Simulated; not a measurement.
Worked calculation: Schottky barriers and band offsets from neutrality levels. Values are carried at full precision from step to step, so a last printed digit may differ when a step is redone from the rounded ones.

Pinning factor S = 1/(1 + 0.1 (eps - 1)^2); depth of the neutrality level below vacuum PhiN = chi + Eg - EN. Barrier for electrons phi_n = S (WM - PhiN) + (PhiN - chi), for holes phi_p = Eg - phi_n; effective work function PhiN + S (WM - PhiN).

Constants: e^2/(4 pi eps0) = 14.39964547 eV angstrom.

Inputs chosen for the exercise: Eg1 = 3.37 eV (gap of material 1, near GaN); chi1 = 3.33 eV (its electron affinity); eps1 = 5.15 (its optical dielectric constant); EN1 = 2.29 eV (its neutrality level above the valence top); WM = 4.57 eV (work function of a metal); Eg2 = 8.86 eV (gap of material 2, near SiO2); chi2 = 0.9 eV (its electron affinity); eps2 = 2.16 (its optical dielectric constant); EN2 = 4.36 eV (its neutrality level above the valence top); dl = 3.3 angstrom (width of the interface dipole layer); ei = 2 (its dielectric constant).

## Barrier of a metal contact

Compare with the Schottky-Mott value WM - chi (S = 1) and full pinning (S = 0).

S = 0.3673
PhiN = 4.410 eV
phi_n = 1.139 eV
phi_p = 2.231 eV
phi_n for S = 1 and S = 0 (eV): 1.240  1.080

The barrier lies 37 % of the way from the pinned to the Schottky-Mott value.

## Band offsets of two materials

Offset of the conduction edges, dEc = Ec(2) - Ec(1) = (chi1 - PhiN1) - (chi2 - PhiN2) + S (PhiN1 - PhiN2), PhiN = chi + Eg - EN, S = 1/(1 + 0.1 (eps - 1)^2) of the material with the wider gap; dEv = Ev(1) - Ev(2) = Eg2 - Eg1 - dEc.

Compare with the affinity rule (S = 1) and aligned neutrality levels (S = 0).

PhiN1, PhiN2 (eV): 4.410  5.400

S = 0.8814
dEc = 2.547 eV
dEv = 2.943 eV
dEc for S = 1 and S = 0 (eV): 2.430  3.420

As a gate insulator on material 1, material 2 should offer 1 eV at each edge; it does at both (smaller barrier 2.55 eV, for electrons).

## The density of gap states that S implies

S and PhiN are those of material 1, from the metal contact. In the picture of a dipole layer, S = 1/(1 + 4 pi (e^2/4 pi eps0) D dl/ei) with D states per area and energy. The charge in the gap states is D (WM - PhiN) S electrons missing per area, and the dipole step is (1 - S)(WM - PhiN). 1 angstrom^-2 = 1e16 cm^-2.

D = 5.768e+13 1/(cm^2 eV)
electrons missing from the gap states (negative: in excess) = 3.39e+12 cm^-2
dipole step = 0.101 eV

A surface holds about 1e15 atoms per cm^2, so 0.3 % of an electron per atom makes this step.

## Checks

- Offset for S = 1 against the difference of the affinities (eV): both 2.430.

Computed by a small Python program: `OMP_NUM_THREADS=1 python calculate.py 1880205 1880206 out.jsonl` (the numbers bound the seed that draws the inputs); one thread of a shared host (Intel(R) Xeon(R) Processor @ 2.30GHz), about 0.01 s for the whole set of steps.

Time and hardware: the run behind this took under 0.01 s of wall time on one thread of Intel Xeon at 2.3 GHz. The machine was shared with other jobs, which can slow a run.
